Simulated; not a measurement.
# Sublimation growth of silicon carbide: vapour species, transport through an inert gas, growth rate and heat balance, step by step

A worked calculation. Computed by a small Python program that keeps every step. Command: `OMP_NUM_THREADS=1 python calculate.py 3121260 3121261 out.jsonl pvt walk`. One thread of a shared host (Intel(R) Xeon(R) Processor @ 2.30GHz), about 0.01 s of CPU time with the checks. Intermediate numbers are printed to about 7 digits and carried at full precision; extremes and crossings named in words are read from the listed rows.

One-dimensional transport from source to seed; both surfaces are in equilibrium with SiC and carbon. Silicon is in excess in the vapour, so the carbon flux sets the growth. Molar volume of SiC 12.47 cm^3/mol; masses 28.09, 68.18 and 52.11 g/mol for Si, Si2C and SiC2.

Inputs (values chosen for the exercise, of the order of those over SiC in contact with graphite):
```
quantity,value,unit
A(Si),12.8,-
B(Si),27520,K
A(Si2C),14.87,-
B(Si2C),34230,K
A(SiC2),15.11,-
B(SiC2),34030,K
seed temperature T,2330,K
source less seed temperature,48,K
gap L,0.65,cm
inert gas pressure p,10000,Pa
diffusivity at 273 K and 1e5 Pa,0.1,cm^2/s
temperature exponent of D,1.84,-
sticking coefficient alpha,0.26,-
thermal conductivity of the crystal,0.17,W/(cm K)
heat released per mole of SiC,591,kJ/mol
boule length,1.5,cm
```

Constants: k_B = 1.380649e-23 J/K; u = 1.6605390666e-27 kg; N_A = 6.02214076e+23 1/mol.

## Vapour at seed and source

log10(p_i/Pa) = A_i - B_i/T. Si/C = (p_Si + 2 p_Si2C + p_SiC2)/(p_Si2C + 2 p_SiC2); the carbon carried is p_Si2C + 2 p_SiC2.

pressures at the seed (Pa): Si 9.746332, Si2C 1.510125, SiC2 3.197789

pressures at the source (Pa): Si 16.87523, Si2C 2.98917, SiC2 6.30457

Si/C in the vapour at the seed = 2.019349

total at the source = 26.16897 Pa

ratio of carbon carried, source over seed = 1.973045

Si is the main species at the seed.

## Transport and growth rate

D = D0 (T_m/273)^n (1e5/p) at the mean temperature T_m. Flux of species i: J_i = (p_source - p_seed)/(R_d + R_i), R_d = k_B T_m L/D, R_i = 2 sqrt(2 pi m_i k_B T_m)/alpha for the two surfaces. Growth rate = (J_Si2C + 2 J_SiC2) V_m/N_A. Excess silicon = (J_Si + 2 J_Si2C + J_SiC2)/(J_Si2C + 2 J_SiC2) - 1.

D = 52.67258 cm^2/s

R_d/R_i for SiC2 = 39.22310

fluxes (1/(cm^2 s)): Si 1.744817e+16, Si2C 3.583270e+15, SiC2 7.553669e+15

growth rate = 0.01393290 mm/h

excess silicon per SiC grown = 0.7210986

time for the boule at this rate = 1076.589 h

Diffusion through the gas limits the rate. These fluxes carry 0.72 silicon atoms per SiC beyond what growth needs; they must escape or react with the walls, and the source is left rich in carbon.

## Self-heating of the growth face

The heat of growth q = rate x heat/V_m must flow back through the boule and raises its face by q h/k. With the back of the boule held at T, the face sits at T + x where x = q(T + x, dT - x) h/k; other heat flows are left out.

heat of growth at the first rate = 0.01834256 W/cm^2

rise of the face x = 0.1614621 K

rate with self-heating = 0.01389984 mm/h

loss of rate = 0.2372746 %

## Pressure as the throttle

The formulas are those given above.

Against the inert gas pressure:
```
p (Pa),D (cm^2/s),R_d/R_i for SiC2,rate (mm/h)
10,5.267258e+04,3.922310e-02,0.5270267
30,1.755753e+04,1.176693e-01,0.4907655
100,5.267258e+03,3.922310e-01,0.3955602
300,1.755753e+03,1.176693e+00,0.2545718
1000,5.267258e+02,3.922310e+00,0.1133100
3000,1.755753e+02,1.176693e+01,0.0438326
10000,5.267258e+01,3.922310e+01,0.0139329
30000,1.755753e+01,1.176693e+02,0.0047247
80000,6.584073e+00,3.137848e+02,0.0017814
```

The exponent d ln(rate)/d ln p is -0.06 between the first rows and -0.99 between the last; R_d equals R_i at p = 250 Pa. At 8e4 Pa the rate is 0.016 of that at 1000 Pa, which is why a high pressure can hold growth back during heat-up. Rows with p below a few times 26 Pa, the vapour pressure of the source, are outside the dilute model.

Checks made by the program: small-dT limit of the rate against the derivative of the pressures (relative difference 7e-06).
